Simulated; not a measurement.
# Schottky barrier with interface states (Cowley-Sze model), image lowering and contact resistance, step by step

A worked calculation. Computed by a small Python program that keeps every step. Command: `OMP_NUM_THREADS=1 python calculate.py 3020422 3020423 out.jsonl pinning walk`. One thread of a shared host (Intel(R) Xeon(R) Processor @ 2.30GHz), about 0.01 s of CPU time with the checks. Intermediate numbers are printed to about 6 digits and carried at full precision; extremes and crossings named in words are read from the listed rows.

An n-type semiconductor under a metal. The barrier lies between the Schottky-Mott limit phi_M - chi and the Bardeen limit E_g - E_n, E_n being the neutrality level of the interface states; the space-charge term of the full Cowley-Sze expression is left out.

Inputs (values chosen for the exercise, with gap, mass and screening modelled on 4H-SiC):
```
quantity                                       value         unit
gap E_g                                         3.27           eV
electron affinity chi                            3.8           eV
metal work function phi_M                       4.36           eV
neutrality level E_n above the valence band     1.07           eV
interface-state density D                      6e+14  cm^-2 eV^-1
dipole layer thickness delta                    0.46           nm
dipole layer constant eps_i                        1            -
dielectric constant eps_s                       9.51            -
electron mass m_e                              0.379          m_0
valleys M_c                                        3            -
donor density N                              5.3e+18        cm^-3
temperature T                                    425            K
reverse bias V_r                                 4.6            V
```

Pinning factor from: interface states.

Constants: e = 1.602176634e-19 C; eps_0 = 8.8541878128e-12 F/m; k_B = 8.617333262e-05 eV/K; m_0 = 9.1093837015e-31 kg; k_B = 1.380649e-23 J/K; h = 6.62607015e-34 J s; hbar = 1.054571817e-34 J s.

## Pinning factor and barrier

S = 1/(1 + e^2 D delta/(eps_i eps_0)); for D per eV, e^2 D is the number e x D in SI units, with 1 cm^-2 = 1e4 m^-2. phi_B = S (phi_M - chi) + (1 - S)(E_g - E_n); the hole barrier is E_g - phi_B.

pinning factor S = 0.0196300

Schottky-Mott barrier = 0.56 eV

Bardeen barrier = 2.2 eV

barrier phi_B = 2.16781 eV

hole barrier = 1.10219 eV

The contact is strongly pinned: the metal hardly matters.

## Depletion layer and image lowering under reverse bias

N_c = 2 M_c (2 pi m_e k_B T/h^2)^(3/2); xi = E_c - E_F solves N = N_c F_1/2(-xi/k_B T) (bisection; full ionisation). F_1/2(eta) = (2/sqrt(pi)) int_0^infinity sqrt(x)/(1 + exp(x - eta)) dx, by the trapezoid rule in t = sqrt(x) with step 0.02 up to t = 12 (for eta < -12 by exp(eta) - exp(2 eta)/2^(3/2)). V_bi = phi_B - xi; W = sqrt(2 eps_s eps_0 (V_bi + V_r - k_B T/e)/(e N)); field at the metal E_m = e N W/(eps_s eps_0); image lowering sqrt(e E_m/(4 pi eps_s eps_0)).

N_c = 2.96179e+19 cm^-3

xi = 0.0607060 eV

built-in voltage V_bi = 2.10710 V

depletion width W = 36.3718 nm

field E_m = 3.66794e+06 V/cm

image lowering = 0.235666 eV

Caution: the field is near or above breakdown for such a gap, so avalanche or tunnelling current would take over. Caution: the field is near breakdown. Caution: E_00 = (e hbar/2) sqrt(N/(m_e eps_s eps_0)) is above 0.3 k_B T, so tunnelling through the barrier adds to the thermionic currents, most of all under reverse bias.

## Thermionic current

A* = 4 pi e m_e M_c k_B^2/h^3 (a simple valley count); J_s = A* T^2 exp(-phi/k_B T). J_0 uses phi_B; the reverse current uses phi_B less the image lowering, times 1 - exp(-V_r/k_B T).

Richardson constant A* = 136.637 A cm^-2 K^-2

J_0 = 4.85108e-19 A/cm^2

thermionic reverse current = 3.02298e-16 A/cm^2

Image lowering raises the reverse current by a factor 623. Caution: so small an emission current is nominal: generation, tunnelling and edge leakage set the real one.

## Tunnelling scale and contact resistivity

E_00 = (e hbar/2) sqrt(N/(m_e eps_s eps_0)), E_0 = E_00 coth(E_00/k_B T); scaling form of the contact resistivity rho_c = (k_B/(e A* T)) exp(phi_B/E_0), which is the thermionic result when E_00 << k_B T and keeps only the leading exponential of tunnelling when E_00 >> k_B T; image lowering is left out of it.

E_00 = 0.0225141 eV

E_00/k_B T = 0.614743

E_0 = 0.0411249 eV

contact resistivity rho_c = 1.15946e+14 ohm cm^2

With the usual bounds 0.5 and 5 on E_00/k_B T the regime is thermionic-field emission; so large a rho_c means a blocking contact. Caution: outside the thermionic regime the prefactor of rho_c is only an order-of-magnitude estimate.

## Choosing the metal

The formulas are those given above.

Against work function:
```
phi_M (eV)  Schottky-Mott (eV)  phi_B (eV)  J_0 (A/cm^2)  rho_c (ohm cm^2)
3.80                      0.00     2.15681   6.54929e-19       8.87499e+13
4.03                      0.23     2.16133   5.78969e-19       9.90482e+13
4.26                      0.46     2.16584   5.11819e-19       1.10542e+14
4.49                      0.69     2.17036   4.52457e-19       1.23369e+14
4.71                      0.91     2.17468   4.02130e-19       1.37028e+14
4.94                      1.14     2.17919   3.55490e-19       1.52929e+14
5.17                      1.37     2.18371   3.14259e-19       1.70674e+14
5.40                      1.60     2.18822   2.77811e-19       1.90479e+14
```

A span of 1.60 eV in work function moves the barrier by 0.031 eV (slope S = 0.020) and rho_c by 0.3 decades. The barrier equals its Schottky-Mott value only at phi_M = chi + E_g - E_n = 6.00 eV, where the interface states are neutral.

## Doping the contact

Regimes: thermionic below E_00/k_B T = 0.5, field emission above 5.

Against doping:
```
N (cm^-3)  1e10/sqrt(N)   E_00/k_B T  rho_c (ohm cm^2)                     regime
1.00e+16    1.00000e+02  2.67027e-02       7.44415e+16        thermionic emission
1.00e+17    3.16228e+01  8.44414e-02       6.56143e+16        thermionic emission
1.00e+18    1.00000e+01  2.67027e-01       1.92253e+16        thermionic emission
3.00e+18    5.77350e+00  4.62505e-01       1.54632e+15        thermionic emission
1.00e+19    3.16228e+00  8.44414e-01       1.31967e+12  thermionic-field emission
3.00e+19    1.82574e+00  1.46257e+00       9.06886e+06  thermionic-field emission
1.00e+20    1.00000e+00  2.67027e+00       5.08733e+00  thermionic-field emission
3.00e+20    5.77350e-01  4.62505e+00       5.35123e-04  thermionic-field emission
1.00e+21    3.16228e-01  8.44414e+00       1.64330e-06             field emission
```

Even over the thermionic rows rho_c falls by a factor 48, since the barrier is many E_0 high, and then it falls faster, by 22.7 decades in all; in field emission ln rho_c is linear in 1/sqrt(N). It stays above 1e-7 ohm cm^2 at every listed doping.

Checks made by the program: charge in the layer against the field (relative difference below 1e-10).
